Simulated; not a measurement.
Low-temperature mobility of a two-dimensional electron gas with static screening. Changing the distance d of the charges from the interface. Computed by a small Python program. Command: `OMP_NUM_THREADS=1 python calculate.py 3012075 3012076 out.jsonl twodeg sweep`. One thread of a shared host (Intel(R) Xeon(R) Processor @ 2.30GHz), about 0.07 s of CPU time with the checks.

One subband is filled, the gas is degenerate and scatters at the Fermi circle; one permittivity serves on both sides of the interface. All formulas are in SI units, masses times m_0. Piezoelectric and polar phonons are left out, and n_s is taken as set by a gate, independent of N_i.

Inputs (values chosen for the exercise, modelled on a GaAs heterojunction): in-plane mass m = 0.0656 m_0; mass across the layer m_z = 0.0659 m_0; permittivity eps = 13.1; valley degeneracy g_v = 1; sheet density n_s = 1.1e+13 1/cm^2; depletion charge N_d = 6.5e+10 1/cm^2; roughness height Delta = 0.76 nm; correlation length Lambda = 1.9 nm; remote charge density N_i = 3.8e+11 1/cm^2; density rho = 5320 kg/m^3; sound velocity v_l = 5210 m/s; deformation potential D_A = 11 eV; temperature T = 40 K.

Wave function: Fang-Howard. Roughness spectrum: Gaussian.

Constants: m_0 = 9.1093837015e-31 kg; e = 1.602176634e-19 C; eps_0 = 8.8541878128e-12 F/m; hbar = 1.054571817e-34 J s; k_B = 1.380649e-23 J/K.

Method:
- k_F = sqrt(2 pi n_s/g_v); E_F = hbar^2 k_F^2/(2 m); q_TF = g_v m e^2/(2 pi eps eps_0 hbar^2); Fang-Howard parameter b = [12 m_z e^2 (N_d + 11 n_s/32)/(eps eps_0 hbar^2)]^(1/3), mean depth 3/b; effective field F = e (N_d + n_s/2)/(eps eps_0).
- Form factors with u = q/b: screening G(q) = [1 + 9u/8 + 3u^2/8]/(1 + u)^3, remote charge P(q) = exp(-q d)/(1 + u)^3. Dielectric function eps(q) = 1 + q_TF G(q)/q, with q = 2 k_F sin(theta/2).
- Roughness: <|U|^2> = (e F)^2 S(q), S = pi Delta^2 Lambda^2 exp(-q^2 Lambda^2/4).
- 1/tau_t = (m/(pi hbar^3)) int_0^pi (1 - cos theta) <|U|^2>/eps(q)^2 dtheta; the quantum rate 1/tau_q drops the factor (1 - cos theta); 200 Gauss-Legendre points in s with theta = pi s^2, s from 0 to 1; mu = e tau_t/m.
- Remote charges: <|U|^2> = N_i [e^2 P(q)/(2 eps eps_0 q)]^2.
- Unscreened deformation potential in equipartition: 1/tau = m D_A^2 k_B T I/(rho v_l^2 hbar^3), I = int |psi|^4 dz = 3 b/16 for the Fang-Howard function (used for both wave-function options); mu = e tau/m. Bloch-Grueneisen temperature T_BG = 2 hbar v_l k_F/k_B.
- At the Fermi circle the rates add, so 1/mu is the sum; sheet resistance 1/(n_s e mu); mean free path hbar k_F mu/e; the quantum time adds the rates 1/tau_q, with the isotropic acoustic rate e/(m mu).

One run for each value; columns: (1) distance d of the charges from the interface (nm); (2) remote-charge mobility (cm^2/(V s)); (3) tau_t/tau_q, charges; (4) mobility mu (cm^2/(V s)); (5) tau_q, charges (ps):
```
(1)            (2)         (3)     (4)     (5)
0.50    1.1944e+06  8.5233e+01  2989.2  0.5227
0.97    1.6050e+06  1.0623e+02  2991.1  0.5635
1.90    2.5860e+06  1.5010e+02  2993.2  0.6426
3.60    5.0603e+06  2.4086e+02  2994.9  0.7836
14.00   4.9290e+07  1.1355e+03  2996.5  1.6190
27.00   2.1957e+08  3.0906e+03  2996.7  2.6498
52.00   1.1749e+09  9.4736e+03  2996.7  4.6258
100.00  7.0878e+09  3.1413e+04  2996.7  8.4157
```

Give the missing row, distance d of the charges from the interface (nm) = 7.10.

Computed row; columns: (1) distance d of the charges from the interface (nm); (2) remote-charge mobility (cm^2/(V s)); (3) tau_t/tau_q, charges; (4) mobility mu (cm^2/(V s)); (5) tau_q, charges (ps):
```
(1)          (2)         (3)     (4)     (5)
7.10  1.3624e+07  4.7595e+02  2996.0  1.0676
```

Interpolating between the two neighbouring rows (the first column on a logarithmic scale, the others too where they are positive) misses most in remote-charge mobility (cm^2/(V s)), by 16 %. Over the rows, remote-charge mobility (cm^2/(V s)) rises from 1.19e6 to 7.09e9 (exponent d ln y / d ln x 0.45 between the first rows and 2.7 between the last); tau_t/tau_q, charges rises from 85.2 to 31400 (exponent d ln y / d ln x 0.33 between the first rows and 1.8 between the last); mobility mu (cm^2/(V s)) rises from 2989 to 2997. tau_q grows only by a factor 16.1 while the remote-charge mobility grows by 5930: a spacer removes large-angle events first.

Caution (all rows): E_F exceeds 100 meV in a band of small mass, where non-parabolicity and upper valleys, left out here, matter. Caution (all rows): E_F exceeds 1.1 (hbar^2 e^2 F^2/2 m_z)^(1/3), of the order of the first subband spacing (1.75 times that in a triangular well, less with self-consistent band bending), so a second subband may fill. Caution (all rows): T is below the Bloch-Grueneisen temperature T_BG, so equipartition fails: the acoustic mobility is only a lower bound and the acoustic share of 1/mu is overstated.
